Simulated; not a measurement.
Monte Carlo simulation of one carrier in a uniform electric field: one step, computed by a small program. Command: `OMP_NUM_THREADS=1 python calculate.py 3020904 3020905 out.jsonl mcfl walk`. One thread of a shared host (Intel(R) Xeon(R) Processor @ 2.30GHz), about 3 s of CPU time with the checks.

The force e F acts along +z. Flights end at the constant total rate Gamma; the part of Gamma that the real rates do not fill is self-scattering, which leaves k unchanged. One valley, no impurities and no intervalley scattering.

Question. Flight 1. Kane band: hbar^2 k^2/(2 m) = E (1 + alpha E), speed v = hbar k/(m (1 + 2 alpha E)), states per spin, volume and energy g(E) = m k (1 + 2 alpha E)/(2 pi^2 hbar^2); overlap factors are set to 1. Masses are multiplied by m_0 and all formulas are in SI units. Flight: t = -ln(r1)/Gamma; k_z grows by e F t/hbar; E follows from the band; dz = (E_end - E_start)/(e F). Use row 1 of the random numbers.

Inputs (values chosen for the exercise, modelled on ZnO):
```
quantity                value   unit
effective mass m         0.27    m_0
non-parabolicity alpha   0.16   1/eV
lattice temperature T     150      K
electric field F          1.1  kV/cm
```

Crystal: polar. Band: Kane.

starting wave vector (1/nm): 0.064  0.08  0.18

Random numbers (0.02 to 0.98, from up to 60 sets tried for early real events), one row a flight:
```
       r1      r2      r3      r4
1  0.1673  0.1036  0.5038  0.1899
2  0.8434  0.4104  0.1667  0.1621
3  0.3606  0.3599  0.5924  0.6934
4  0.7876  0.7311  0.4259  0.5314
5  0.3297  0.3609  0.1980  0.2639
6  0.2045  0.2137  0.6301  0.8575
7  0.1453  0.2091  0.3976  0.6906
```

Gamma = 166.6778 1e12/s

Constants: e = 1.602176634e-19 C; hbar = 1.054571817e-34 J s; m_0 = 9.1093837015e-31 kg.

Give: flight time t; k at the end of the flight; energy at the end; displacement dz.

Answer.

flight time t = 10.73 fs

k at the end of the flight (1/nm): 0.0640  0.0800  0.1818

energy at the end = 6.139 meV

displacement dz = 0.8304 nm
